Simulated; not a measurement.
Worked calculation: thermodynamics of metal silicides: hull, first phase, silicon consumed, nucleation and stability against SiO2. Computed by a small Python program that keeps every step. Command: `OMP_NUM_THREADS=1 python calculate.py 3010912 3010913 out.jsonl silphase walk`. One thread of a shared host (Intel(R) Xeon(R) Processor @ 2.30GHz), about 0.01 s of CPU time with the checks. Intermediate numbers are printed to about 6 digits and carried at full precision; extremes and crossings named in words are read from the listed rows.

Entropies of formation of the solids are neglected, so heats stand for free energies. Si fractions: M2Si 0.3333, MSi 0.5000, MSi2 0.6667.

Inputs (values chosen for the exercise, for a model metal):

| quantity | value | unit |
|---|---|---|
| heat of formation of M2Si | -45.8 | kJ/mol atoms |
| heat of formation of MSi | -48.6 | kJ/mol atoms |
| heat of formation of MSi2 | -28.3 | kJ/mol atoms |
| molar volume of M | 9.09 | cm^3/mol |
| molar volume of Si | 12.06 | cm^3/mol |
| Si fraction x_e at the lowest liquidus | 0.38 | - |
| metal thickness t | 25 | nm |
| silicon available t_Si | 64 | nm |
| dG of SiO2 at 900 K per mole of O2 | -750 | kJ/mol |
| dG of the oxide of M at 900 K per mole of O2 | 72 | kJ/mol |

Phases: M2Si, MSi, MSi2.

volumes of the three phases per mole of M (cm^3/mol): 12.8  18  27.8

resistivities of the three phases (microohm cm): 49  19  32

## Which phases are stable

A phase is stable if it lies below every straight line between a phase on its left and one on its right (M and Si at zero). Distance = its heat less the lowest such line, negative for a stable phase.

distance to the lowest tie line (kJ/mol atoms): M2Si -13.40, MSi -11.55, MSi2 4.10

Unstable against decomposition into neighbours: MSi2.

## First phase

Effective heat of formation: at the interface the mixture has the Si fraction x_e; the limiting element scales the heat, H_eff = H x_e/x if x_e < x, H (1 - x_e)/(1 - x) otherwise. The rule names the most negative as the first phase; its restriction to congruently melting phases is left out here.

H_eff (kJ/mol atoms): M2Si -42.594, MSi -36.936, MSi2 -16.131

most negative H_eff = -42.594 kJ/mol atoms

The rule picks M2Si, ahead of MSi by 5.7 kJ/mol; it is not the phase with the most negative heat itself. The rule is empirical and ignores nucleation barriers.

## Thickness, silicon consumed, volume change, sheet resistance

Per phase M_a Si_b, for ample silicon (not limited to t_Si): silicide thickness = t V/V_M; silicon consumed = t (b/a) V_Si/V_M; net volume change = V/(V_M + (b/a) V_Si) - 1; the top surface lies (silicide thickness - silicon consumed) above the old interface; sheet resistance = resistivity/thickness.

Films:

| phase | thickness (nm) | Si consumed (nm) | volume change (%) | top above old interface (nm) | sheet resistance (ohm) |
|---|---|---|---|---|---|
| M2Si | 35.2035 | 16.5842 | -15.3439 | 18.6194 | 13.9191 |
| MSi | 49.5050 | 33.1683 | -14.8936 | 16.3366 | 3.8380 |
| MSi2 | 76.4576 | 66.3366 | -16.2903 | 10.1210 | 4.1853 |

silicon consumed by MSi = 33.1683 nm

sheet resistance of MSi = 3.838 ohm

For a given sheet resistance the silicon consumed goes as resistivity x (b/a)/V: M2Si 1.91, MSi 1.06, MSi2 2.30. It is least for MSi, which matters on shallow junctions and thin silicon. All three reactions shrink the total volume.

## End state on a thin silicon layer

Overall Si fraction x0 = (t_Si/V_Si)/(t_Si/V_Si + t/V_M). In equilibrium the two stable phases that bracket x0 share the atoms by the lever rule.

overall Si fraction x0 = 0.658651

End state: MSi + Si

share of atoms in the Si-richer phase = 0.317302

## Metal on SiO2

Per mole of O2: M + SiO2 -> oxide of M + (1/b) M_a Si_b has dG = G(oxide of M) - G(SiO2) + ((a + b)/b) H for each silicide; without silicide the last term is absent.

dG without silicide = 822 kJ/mol O2

dG with silicide (kJ/mol O2): M2Si 684.60, MSi 724.80, MSi2 779.55

lowest dG = 684.6 kJ/mol O2

The metal is stable on SiO2 (a tie line joins them), which helps in self-aligned silicide steps; adhesion to the oxide is then often poor.

## First phase against the interface composition

The formulas are those given above.

H_eff (kJ/mol atoms):

| x_e | M2Si | MSi | MSi2 | first phase |
|---|---|---|---|---|
| 0.10 | -13.740 | -9.720 | -4.245 | M2Si |
| 0.20 | -27.480 | -19.440 | -8.490 | M2Si |
| 0.30 | -41.220 | -29.160 | -12.735 | M2Si |
| 0.36 | -43.968 | -34.992 | -15.282 | M2Si |
| 0.42 | -39.846 | -40.824 | -17.829 | MSi |
| 0.48 | -35.724 | -46.656 | -20.376 | MSi |
| 0.54 | -31.602 | -44.712 | -22.923 | MSi |
| 0.60 | -27.480 | -38.880 | -25.470 | MSi |
| 0.66 | -23.358 | -33.048 | -28.017 | MSi |
| 0.75 | -17.175 | -24.300 | -21.225 | MSi |

Each phase is a triangle with its apex at its own composition. In order of x_e the first phase is M2Si, then MSi. On either side of all three the ranking is that of H/x (Si-poor) or H/(1 - x) (Si-rich).

Checks made by the program: conservation of silicon atoms (relative difference below 1e-10).
